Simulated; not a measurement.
Inside a calculation. Model: MOS capacitor with interface traps: C-V stretch-out, conductance peak and subthreshold swing. Computed by a small Python program that keeps every step. Command: `OMP_NUM_THREADS=1 python calculate.py 3028669 3028670 out.jsonl mostraps walk`. One thread of a shared host (Intel(R) Xeon(R) Processor @ 2.30GHz), about 0.01 s of CPU time with the checks. Intermediate numbers are printed to about 6 digits and carried at full precision; extremes and crossings named in words are read from the listed rows.

Energies at the interface are counted from the valence band. psi > 0 means bending towards depletion, so the surface potential is -psi. Boltzmann statistics, full ionisation, no quantum confinement. Traps are neutral when filled up to E_n, with a sharp (zero-temperature) occupation.

Inputs (values chosen for the exercise, modelled on GaN, with an insulator like Al2O3):

| quantity | value | unit |
|---|---|---|
| gap E_g | 3.48 | eV |
| electron mass m_e | 0.194 | m_0 |
| valleys M_c | 1 | - |
| hole mass m_h | 1.38 | m_0 |
| dielectric constant eps_s | 9.4 | - |
| doping N | 2.9e+17 | cm^-3 |
| insulator constant eps_ox | 9.13 | - |
| insulator thickness t_ox | 7.2 | nm |
| work-function difference phi_ms | 0.59 | V |
| fixed charge N_f | 8.9e+10 | cm^-2 |
| trap density D_0 | 2.1e+11 | cm^-2 eV^-1 |
| neutrality level E_n | 2.13 | eV |
| capture cross-section sigma | 4e-16 | cm^2 |
| band bending towards depletion psi | 0.44 | V |
| temperature T | 300 | K |

Substrate: n-type. Trap spectrum: flat.

Constants: m_0 = 9.1093837015e-31 kg; k_B = 1.380649e-23 J/K; h = 6.62607015e-34 J s; k_B = 8.617333262e-05 eV/K; eps_0 = 8.8541878128e-12 F/m; e = 1.602176634e-19 C.

## Substrate and insulator

N_c = 2 M_c (2 pi m_e k_B T/h^2)^(3/2) and N_v = 2 (2 pi m_h k_B T/h^2)^(3/2), masses in units of m_0. n_i = sqrt(N_c N_v) exp(-E_g/2 k_B T); E_F = E_g - k_B T ln(N_c/N); phi_B = (k_B T/e) ln(N/n_i); L_D = sqrt(eps_s eps_0 k_B T/(e^2 N)); C_ox = eps_ox eps_0/t_ox.

k_B T = 0.0258520 eV

n_i = 5.49059e-11 cm^-3

bulk E_F = 3.42828 eV

phi_B = 1.65024 V

Debye length L_D = 6.80505 nm

C_ox = 1.12276 microF/cm^2

effective density of states of the majority band = 2.14425e+18 cm^-3

Caution: the bulk E_F lies within 3 k_B T of the majority band, where the dopants may be only partly ionised.

## Charges at the given band bending

With u = psi/k_B T and r = (n_i/N)^2: F = sqrt(exp(-u) + u - 1 + r (exp(u) - u - 1)); Q_s = +sign(u) sqrt(2) eps_s eps_0 (k_B T/e) F/L_D; C_s = (eps_s eps_0/(sqrt(2) L_D)) |1 - exp(-u) + r (exp(u) - 1)|/F; at high frequency, below strong inversion, the terms in r are dropped. D(E) = D_0. E_F at the interface is E_s = E_F - psi; Q_it = -e int from E_n to E_s of D(E) dE; C_it = e D(E_s) (per volt); V_G = phi_ms - psi - (Q_s + Q_it + e N_f)/C_ox.

E_s = 2.98828 eV

Q_s = 0.178972 microC/cm^2

C_s = 0.216073 microF/cm^2

C_s at high frequency = 0.216073 microF/cm^2

D(E_s) = 2.10e+11 cm^-2 eV^-1

Q_it = -0.0288774 microC/cm^2

C_it = 0.0336457 microF/cm^2

gate voltage V_G = 0.00361608 V

The traps hold negative charge because E_s lies above E_n. Caution: traps deeper than about 24 k_B T and minority carriers reach equilibrium slowly or not at all, so the charges here are limits for very slow sweeps.

## Capacitances, high-low extraction and swing

C_LF = [1/C_ox + 1/(C_s + C_it)]^-1; C_HF = [1/C_ox + 1/C_s(HF)]^-1; high-low estimate D = [(1/C_LF - 1/C_ox)^-1 - (1/C_HF - 1/C_ox)^-1]/e; stretch-out |dV_G/d psi| = 1 + (C_s + C_it)/C_ox; swing factor at this bending (the subthreshold swing when psi lies between phi_B and 2 phi_B) S = ln(10) (k_B T/e)(1 + (C_s(HF) + C_it)/C_ox).

C_LF = 0.204283 microF/cm^2

C_HF = 0.181201 microF/cm^2

high-low estimate of D = 2.10e+11 cm^-2 eV^-1

stretch-out = 1.22241

swing factor S = 72.7660 mV/decade

The traps add 1.78 mV/decade to the swing, whose thermal limit is 59.5; psi is below phi_B, so S is not yet the subthreshold swing of a transistor.

## Conductance peak

v = sqrt(3 k_B T/m) with the majority mass; surface density n_s = N exp(-psi/k_B T); tau = 1/(sigma v n_s); for a continuum of levels G_p/omega = C_it ln(1 + omega^2 tau^2)/(2 omega tau), which peaks at omega tau = 1.98, the frequency 1.98/(2 pi tau); potential fluctuations are left out.

v = 2.65166e+07 cm/s

n_s = 1.17686e+10 cm^-3

trap time constant = 0.00801123 s

peak frequency = 39.3356 Hz

peak of G_p/omega = 0.0135381 microF/cm^2

The peak lies below 100 Hz: these traps are too slow for the usual window and need a higher temperature.

## The C-V curve with and without traps

C/C_ox = 1/(1 + C_ox/(C_s + C_it)) at low frequency; without traps C_it = Q_it = 0; the high-frequency column uses C_s(HF) alone.

Along the curve:

| psi (V) | E_s (eV) | V_G (V) | V_G, no traps (V) | C_LF/C_ox | C_LF/C_ox, no traps | C_HF/C_ox | D (cm^-2 eV^-1) |
|---|---|---|---|---|---|---|---|
| 0.0129 | 3.41538 | 0.58994 | 0.55143 | 0.489490 | 0.481559 | 0.481559 | 2.10e+11 |
| 0.2400 | 3.18828 | 0.25439 | 0.22267 | 0.229329 | 0.211109 | 0.211109 | 2.10e+11 |
| 0.4670 | 2.96128 | -0.02931 | -0.05422 | 0.177924 | 0.157160 | 0.157160 | 2.10e+11 |
| 0.6930 | 2.73528 | -0.29988 | -0.31802 | 0.153686 | 0.131664 | 0.131664 | 2.10e+11 |
| 0.9200 | 2.50828 | -0.56559 | -0.57692 | 0.138630 | 0.115807 | 0.115807 | 2.10e+11 |
| 1.1500 | 2.27828 | -0.83088 | -0.83532 | 0.127991 | 0.104592 | 0.104592 | 2.10e+11 |
| 1.3700 | 2.05828 | -1.08202 | -1.07987 | 0.120330 | 0.096514 | 0.096514 | 2.10e+11 |
| 1.6000 | 1.82828 | -1.34251 | -1.33347 | 0.114008 | 0.089843 | 0.089843 | 2.10e+11 |

The same range of bending takes 1.932 V with traps and 1.885 V without: a stretch-out of 2.5 %. The minimum of C_LF/C_ox among these rows rises from 0.090 to 0.114. Fixed charge shifts both curves rigidly by -0.013 V, while the shift from trap charge changes sign where E_s passes E_n. Caution: with a gap of more than 50 k_B T deep traps and minority carriers reach equilibrium slowly or not at all, so this curve is a limit for very slow sweeps.

Checks made by the program: C_s against a finite difference of Q_s (relative difference below 1e-10); C_it against a finite difference of Q_it (relative difference below 1e-10).
